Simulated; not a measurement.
# Capacitances from the charging energies

Problem. A double dot with total capacitances C1, C2 and mutual capacitance Cm has EC1 = q^2 C2/(C1 C2 - Cm^2), EC2 = q^2 C1/(C1 C2 - Cm^2), ECm = q^2 Cm/(C1 C2 - Cm^2). Find C1, C2 and Cm.

Constants: q = 1.602176634e-19 C. Results are converted to the units shown.

EC1, EC2 and ECm (meV): 2.5996878  2.7136022  0.73230644

Solution. The capacitance matrix is q^2 times the inverse of the energy matrix.

C1 = 66.70 aF
C2 = 63.90 aF
Cm = 18.00 aF

Computed by a small program: `OMP_NUM_THREADS=1 python calculate.py 2470112 2470113 out.jsonl`, one thread of a shared Intel Xeon 2.30GHz, about 0.01 s for the whole run.
